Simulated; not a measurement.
Worked calculation: interstitial-substitutional diffusion of a fast metal impurity in a wafer (kick-out and dissociative mechanisms). Computed by a small Python program that keeps every step. Command: `OMP_NUM_THREADS=1 python calculate.py 3009455 3009456 out.jsonl kickout walk`. One thread of a shared host (Intel(R) Xeon(R) Processor @ 2.30GHz), about 0.2 s of CPU time with the checks. Intermediate numbers are printed to about 7 digits and carried at full precision; extremes and crossings named in words are read from the listed rows.

The metal moves as an interstitial A_i and dissolves on lattice sites either by kicking out a self-interstitial (A_i = A_s + I) or by filling a vacancy (A_i + V = A_s). With A_i at its solubility, local equilibrium and c = C_s/C_s*, self-interstitials and vacancies obey C_I/C_I* = 1/c and C_V/C_V* = c.

Inputs (values chosen for the exercise, loosely like those of a heavy transition metal in silicon):

| quantity | value | unit |
|---|---|---|
| prefactor of D_i C_i* | 6.7e+22 | 1/(cm s) |
| energy of D_i C_i* | 3.06 | eV |
| prefactor of D_I C_I* | 1.2e+26 | 1/(cm s) |
| energy of D_I C_I* | 4.99 | eV |
| prefactor of D_V C_V* | 4.5e+22 | 1/(cm s) |
| energy of D_V C_V* | 4.13 | eV |
| prefactor of the solubility C_s* | 2.2e+24 | 1/cm^3 |
| energy of C_s* | 2.08 | eV |
| temperature T | 1100 | C |
| wafer thickness d | 775 | um |
| time t | 22000 | s |

Constants: k_B = 8.617333262e-05 eV/K.

## Effective diffusivities

Each transport product and the solubility is prefactor x exp(-energy/(k_B T)). D_A = D_i C_i*/C_s*, D_K = D_I C_I*/C_s*, D_F = D_V C_V*/C_s*. Temperatures in kelvin are T(C) + 273.15.

solubility C_s* = 5.109065e+16 1/cm^3

D_A = 7.705936e-06 cm^2/s

D_K = 1.138637e-09 cm^2/s

D_F = 6.120904e-10 cm^2/s

D_A is 4400 times D_K + D_F: in a crystal free of sinks, and as long as D_K/c stays well below D_A, the removal of self-interstitials or the supply of vacancies limits its uptake.

## Diffusivity against concentration

In defect-free silicon dc/dt = d/dx [(D_K/c^2 + D_F) dc/dx], c = 1 at both faces. D_K = D_I C_I*/C_s* and D_F = D_V C_V*/C_s*. The two terms are equal at c* = sqrt(D_K/D_F). Take c = 1, 0.5, 0.2, 0.1, 0.03 and 0.01.

c* = 1.363907

Effective diffusivity (cm^2/s):

| c | kick-out term | total |
|---|---|---|
| 1.00 | 1.138637e-09 | 1.750727e-09 |
| 0.50 | 4.554548e-09 | 5.166639e-09 |
| 0.20 | 2.846593e-08 | 2.907802e-08 |
| 0.10 | 1.138637e-07 | 1.144758e-07 |
| 0.03 | 1.265152e-06 | 1.265764e-06 |
| 0.01 | 1.138637e-05 | 1.138698e-05 |

c* exceeds 1, so kick-out leads at every c reached in in-diffusion.

## Closed forms

Pure kick-out: the centre rises as c_m = (2/d) sqrt(pi D_K t) while c_m is small. Pure dissociative or sink-rich cases give erfc profiles with depth 2 sqrt(D_F t) or 2 sqrt(D_A t). The short time that the interstitial metal needs to fill the wafer is neglected.

centre value c_m, closed form = 0.2289324

depth 2 sqrt(D_F t) = 73.39207 um

depth 2 sqrt(D_A t) = 8234.819 um

Caution: the depth 2 sqrt(D_A t) exceeds half the wafer, so in a sink-rich wafer the profiles from the two faces overlap and a single erfc no longer holds.

## Profile at time t

Numerical solution on half the wafer: 70 cells graded towards the face (edges at (d/2)(j/70)^2.5), flux = -gradient of the potential u = -D_K/c + D_F c, start c = 1e-4, stiff integration with tolerance 1e-6; results hold three digits (further zeros are padding). Metal per area = 2 C_s* x integral of c over the half wafer.

Profile:

| depth (um) | c | erfc with D_F alone |
|---|---|---|
| 0.78 | 0.989 | 0.988 |
| 1.9 | 0.975 | 0.971 |
| 3.9 | 0.949 | 0.94 |
| 12 | 0.853 | 0.817 |
| 39 | 0.628 | 0.452 |
| 78 | 0.456 | 0.133 |
| 160 | 0.309 | 0.00205 |
| 270 | 0.244 | 1.96e-07 |
| 370 | 0.228 | < 1e-7 |

centre value c, numerical = 0.227

metal dissolved per area = 1.42e+15 1/cm^2

c drops to 0.853 within 3 % of the half thickness and is 0.227 at the centre: a U-shaped profile, since D_K/c^2 is small at the faces and large inside. The closed form gives 0.229 at the centre.

Checks made by the program: numerical centre value without vacancies against the square-root law, at c_m = 0.03 (relative difference 3e-03).
